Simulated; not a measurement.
Inside a calculation. Model: low-temperature mobility of a two-dimensional electron gas with static screening. Computed by a small Python program that keeps every step. Command: `OMP_NUM_THREADS=1 python calculate.py 3025168 3025169 out.jsonl twodeg walk`. One thread of a shared host (Intel(R) Xeon(R) Processor @ 2.30GHz), about 0.01 s of CPU time with the checks. Intermediate numbers are printed to about 7 digits and carried at full precision; extremes and crossings named in words are read from the listed rows.

One subband is filled, the gas is degenerate and scatters at the Fermi circle; one permittivity serves on both sides of the interface. All formulas are in SI units, masses times m_0. Piezoelectric and polar phonons are left out, and n_s is taken as set by a gate, independent of N_i.

Inputs (values chosen for the exercise, modelled on a ZnO heterojunction):
```
quantity,value,unit
in-plane mass m,0.291,m_0
mass across the layer m_z,0.302,m_0
permittivity eps,8.27,-
valley degeneracy g_v,1,-
sheet density n_s,6.1e+11,1/cm^2
depletion charge N_d,4.3e+10,1/cm^2
roughness height Delta,0.42,nm
correlation length Lambda,1.3,nm
remote charge density N_i,4.2e+11,1/cm^2
distance d of the charges from the interface,35,nm
density rho,5610,kg/m^3
sound velocity v_l,6520,m/s
deformation potential D_A,8,eV
temperature T,10,K
```

Wave function: Fang-Howard. Roughness spectrum: exponential.

Constants: m_0 = 9.1093837015e-31 kg; e = 1.602176634e-19 C; eps_0 = 8.8541878128e-12 F/m; hbar = 1.054571817e-34 J s; k_B = 1.380649e-23 J/K.

## Fermi circle, screening and layer thickness

k_F = sqrt(2 pi n_s/g_v); E_F = hbar^2 k_F^2/(2 m); q_TF = g_v m e^2/(2 pi eps eps_0 hbar^2); Fang-Howard parameter b = [12 m_z e^2 (N_d + 11 n_s/32)/(eps eps_0 hbar^2)]^(1/3), mean depth 3/b; effective field F = e (N_d + n_s/2)/(eps eps_0).

k_F = 0.1957739 1/nm

E_F = 5.018104 meV

q_TF = 1.329892 1/nm

b = 0.6406562 1/nm

mean depth = 4.682699 nm

effective field F = 0.07614395 MV/cm

q_TF/(2 k_F) = 3.40: screening is strong for back-scattering.

## The integrands at a few angles

Form factors with u = q/b: screening G(q) = [1 + 9u/8 + 3u^2/8]/(1 + u)^3, remote charge P(q) = exp(-q d)/(1 + u)^3. Dielectric function eps(q) = 1 + q_TF G(q)/q, with q = 2 k_F sin(theta/2). Roughness: <|U|^2> = (e F)^2 S(q), S = pi Delta^2 Lambda^2/(1 + q^2 Lambda^2/2)^(3/2). Remote charges: <|U|^2> = N_i [e^2 P(q)/(2 eps eps_0 q)]^2. The last two columns are (m/(pi hbar^3)) <|U|^2>/eps(q)^2.

Integrands (1e9/(s rad)):
```
theta (degrees),q (1/nm),G,eps(q),roughness,remote charges
5,0.0170791,0.9520670,75.13434,1.775795e-02,1.456630e+03
15,0.0511073,0.8675153,23.57413,1.798552e-01,1.127723e+02
30,0.1013400,0.7642653,11.02950,8.137476e-01,2.556187e+00
60,0.1957739,0.6195654,5.20871,3.523765e+00,2.015029e-03
90,0.2768661,0.5297794,3.54473,7.264044e+00,4.277302e-06
135,0.3617430,0.4581172,2.68420,1.189269e+01,6.754485e-09
180,0.3915479,0.4369863,2.48422,1.353607e+01,7.008690e-10
```

## Interface roughness

1/tau_t = (m/(pi hbar^3)) int_0^pi (1 - cos theta) <|U|^2>/eps(q)^2 dtheta; the quantum rate 1/tau_q drops the factor (1 - cos theta); 200 Gauss-Legendre points in s with theta = pi s^2, s from 0 to 1; mu = e tau_t/m.

tau_t, roughness = 30.55095 ps

tau_q, roughness = 45.68534 ps

roughness mobility = 184651.6 cm^2/(V s)

tau_t/tau_q, roughness = 0.6687255

k_F Lambda = 0.25: the roughness is short against the Fermi wavelength and scatters through large angles.

## Remote charges

The formulas are those given above.

tau_t, charges = 602.3837 ps

tau_q, charges = 2.797047 ps

remote-charge mobility = 3640840 cm^2/(V s)

tau_t/tau_q, charges = 215.3642

With D = d + 3/b = 39.7 nm, k_F D = 7.77 and q_TF D = 52.77. When both are large, only small angles survive the factor exp(-2 q D) and tau_t/tau_q tends to (2 k_F D)^2, here 241, close to the computed ratio.

## Acoustic phonons

Unscreened deformation potential in equipartition: 1/tau = m D_A^2 k_B T I/(rho v_l^2 hbar^3), I = int |psi|^4 dz = 3 b/16 for the Fang-Howard function (used for both wave-function options); mu = e tau/m. Bloch-Grueneisen temperature T_BG = 2 hbar v_l k_F/k_B.

acoustic mobility = 234057.5 cm^2/(V s)

T_BG = 19.49958 K

Caution: T is below the Bloch-Grueneisen temperature T_BG, so equipartition fails: the acoustic mobility is only a lower bound and the acoustic share of 1/mu is overstated.

## All together

At the Fermi circle the rates add, so 1/mu is the sum; sheet resistance 1/(n_s e mu); mean free path hbar k_F mu/e; the quantum time adds the rates 1/tau_q, with the isotropic acoustic rate e/(m mu).

Mobilities:
```
process,mu (cm^2/(V s)),share of 1/mu (%)
roughness,184651.6,54.35868
remote charges,3640840,2.756897
acoustic phonons,234057.5,42.88442
```

mobility mu = 100374.2 cm^2/(V s)

sheet resistance = 101.9384 ohm

mean free path = 1293.429 nm

Dingle ratio tau_t/tau_q = 6.729723

The largest single share of 1/mu (54 %) belongs to roughness: the field presses the gas against the interface, and the rate goes as F^2. The Dingle ratio of 6.73 marks small-angle scattering by a smooth potential.

Checks made by the program: angular integral against adaptive quadrature (relative difference below 1e-10).
